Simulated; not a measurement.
# Photoconductance decay in a wafer: bulk and surface recombination modes, and iron detection by pair splitting, step by step

A worked calculation. Computed by a small Python program that keeps every step. Command: `OMP_NUM_THREADS=1 python calculate.py 3114326 3114327 out.jsonl pcd walk`. One thread of a shared host (Intel(R) Xeon(R) Processor @ 2.30GHz), about 0.01 s of CPU time with the checks. Intermediate numbers are printed to about 5 digits and carried at full precision; extremes and crossings named in words are read from the listed rows.

Both faces of the wafer have the same S; injection is low and all coefficients are constant. x runs from -W/2 to W/2.

Inputs (values chosen for the exercise, modelled on p-type silicon): thickness W = 525 micrometre; diffusivity D = 25.8 cm^2/s; bulk lifetime tau_b without iron = 51 microsecond; surface recombination velocity S = 4500 cm/s; absorption coefficient alpha = 390 1/cm; iron density [Fe] = 1e+12 1/cm^3; electron cross section of Fe_i = 1.2e-14 cm^2; effective electron cross section of FeB = 5.2e-16 cm^2; thermal velocity v_th = 1.1e+07 cm/s; boron density N_A = 1.7e+16 1/cm^3; storage temperature T = 285 K.

Constants: k_B = 8.617333262e-05 eV/K.

## Newton steps for the first mode

h = S W/(2 D). Solve f(b) = b sin b - h cos b = 0 from b = (pi/2) sqrt(h/(h + pi^2/4)), with f'(b) = (1 + h) sin b + b cos b; four steps.

h = 4.5785

Steps:
```
step       b  residual f(b)
0     1.2662    -1.6503e-01
1     1.2952     2.8960e-04
2     1.2951     6.9727e-10
3     1.2951              0
4     1.2951              0
```

## Decay rates of the even modes

Even modes cos(a x) obey b tan b = S W/(2 D) with b = a W/2, odd modes sin(a x) obey -b cot b = S W/(2 D); each decays at the rate 1/tau_b + D a^2.

The first four even modes: b, surface rate and decay time:
```
n     b_n  surface rate D a^2 (1/s)  decay time (microsecond)
0  1.2951                6.2804e+04                    12.134
1  3.9949                5.9756e+05                     1.620
2  6.8710                1.7677e+06                     0.560
3  9.8595                3.6398e+06                     0.273
```

## Effective lifetime

tau_eff is the decay time of the first mode. The surface time is 1/(D a^2) of that mode; shortcuts for it are W/(2 S), W^2/(pi^2 D) and their sum, whose error is sum/surface time - 1.

tau_eff = 12.134 microsecond

surface time = 15.923 microsecond

W/(2 S) = 5.8333 microsecond

W^2/(pi^2 D) = 10.824 microsecond

error of the sum = 4.6160 %

tau_eff/tau_b = 0.23793

tau_eff is only 0.24 of tau_b, so it understates the bulk lifetime.

## Weights of the modes

Light from one face makes n(x, 0) proportional to exp(-alpha (x + W/2)). Only even modes carry the thickness average: weight c_n = [sin b/b] int n cos(a x) dx / (int cos^2(a x) dx x mean n), with int exp(-alpha (x + W/2)) cos(a x) dx = [alpha cos b (1 - E) + a sin b (1 + E)]/(alpha^2 + a^2), E = exp(-alpha W), and int cos^2 = W/2 + sin(2 b)/(2 a).

weights c_0 to c_5: [0.47922, 0.27713, 0.12559, 0.05601, 0.02663, 0.01371]

## The decay curve

Mean density = sum_n c_n exp(-t/tau_n) over 60 modes; the local decay time is -1/(d ln n/dt).

Decay:
```
t / (W^2/(pi^2 D))  t (microsecond)  mean density/start  local decay time (microsecond)
0.02                          0.216             0.83295                           1.664
0.05                          0.541             0.71319                           2.545
0.10                          1.082             0.59965                           3.740
0.20                          2.165             0.47640                           5.756
0.50                          5.412             0.31661                          10.097
1.00                         10.824             0.19674                          11.997
2.00                         21.649             0.08048                          12.134
```

The local decay time goes from 1.66 to 12.1 microsecond against tau_eff = 12.1. Early on higher modes speed the decay, so a fit must start late.

## Iron from pair splitting

Low-injection rates add: 1/tau = 1/tau_eff + v_th sigma [Fe], with sigma of FeB before and of Fe_i after the pairs are split; [Fe] = C (1/tau_after - 1/tau_before), C = 1/(v_th (sigma_i - sigma_FeB)); a 1 % change needs about [Fe] = 0.01 C/tau_eff. The value for FeB is an effective one that includes re-emission from its level.

lifetime with pairs = 11.347 microsecond

lifetime after splitting = 4.6639 microsecond

factor C = 7.9189e+12 microsecond/cm^3

drop of the lifetime = 58.896 %

[Fe] for a 1 % change at this tau_eff = 6.5261e+09 1/cm^3

The other recombination paths cancel in the difference of rates, but they set how large the change is: 59 % is easy to see.

## Pairs form again

Association time tau_a = 5.7e5 (T/N_A) exp(0.66 eV/(k_B T)) s with T in K and N_A in 1/cm^3 (an empirical form); the unpaired share is exp(-t/tau_a).

tau_a = 74.677 min

time until 5 % have paired = 229.82 s

time until 99 % have paired = 5.7316 h

Checks made by the program: Newton steps against bracketing (relative difference below 1e-10); sum of 400 weights (relative difference 7e-08).
